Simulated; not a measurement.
Worked calculation: cylindrical quantum wire. Values are carried at full precision from step to step, so a last printed digit may differ when a step is redone from the rounded ones.

With hard walls E = c (x/R)^2/mw, x a zero of J_m: (1,0) 2.404826; (2,0) 5.520078; (1,1) 3.831706; (2,1) 7.015587; (1,2) 5.135622; (2,2) 8.417244; (1,3) 6.380162; (2,3) 9.761023.

Constants: hbar^2/2m0 = 3.80998211 eV angstrom^2.

Parameters, chosen for this exercise (near those of a GaAs wire in AlAs, Gamma valley only: the X edge of AlAs, about 0.2 eV up, is left out; not measured data): R = 31 angstrom (radius); mw = 0.068 m0 (mass inside); V0 = 0.983 eV (barrier height); mb = 0.153 m0 (mass outside); E = 0.1443 eV (trial energy).

## Hard-wall levels

The six lowest of these, with their orbital degeneracy; c = hbar^2/2m0.

Hard walls:

| state | degeneracy | x | E (eV) |
|---|---|---|---|
| (1,0) | 1 | 2.4048 | 0.3372 |
| (1,1) | 2 | 3.8317 | 0.8560 |
| (1,2) | 2 | 5.1356 | 1.5377 |
| (2,0) | 1 | 5.5201 | 1.7766 |
| (1,3) | 2 | 6.3802 | 2.3733 |
| (2,1) | 2 | 7.0156 | 2.8696 |

The ballistic conductance steps are 2, 4, 4, 2 e^2/h as EF passes the first four edges (spin included, one valley). The real barrier, V0 = 0.983 eV, lies below 4 values at the end of the list.

## The matching condition at a trial energy

A cylinder of radius R, isotropic masses, c = hbar^2/2m0, k = sqrt(mw E/c), kappa = sqrt(mb (V0 - E)/c). State (n, m) is J_m(k r) inside and K_m(kappa r) outside; psi and psi'/m are continuous: (k/mw) J_m'(kR)/J_m(kR) = (kappa/mb) K_m'(kappa R)/K_m(kappa R).

Both sides for the lowest state, with J_0' = -J_1 and K_0' = -K_1.

k R = 1.5732
kappa R = 5.6892
left side = -0.8993 1/angstrom
right side = -1.3009 1/angstrom

The left side falls with E and the right side rises; here the left is the larger, so the level lies above the trial energy.

## Bound levels

All roots below V0 for angular numbers 0 to 3, two each at most; the last column is the ratio to the hard-wall level.

Finite barrier:

| state | degeneracy | E (eV) | k R | E/E(hard) |
|---|---|---|---|---|
| (1,0) | 1 | 0.1766 | 1.7403 | 0.524 |
| (1,1) | 2 | 0.4565 | 2.7980 | 0.533 |
| (1,2) | 2 | 0.8073 | 3.7211 | 0.525 |
| (2,0) | 1 | 0.9425 | 4.0207 | 0.531 |

4 levels of these are bound; the lowest reaches 52 % of its hard-wall value.

## Checks

- Lowest level by radial finite differences against the matching condition, eV: both 0.1766.

A small program: `OMP_NUM_THREADS=1 python calculate.py 1280585 1280586 out.jsonl`; about 0.02 s, one thread, shared Intel(R) Xeon(R) Processor @ 2.30GHz.
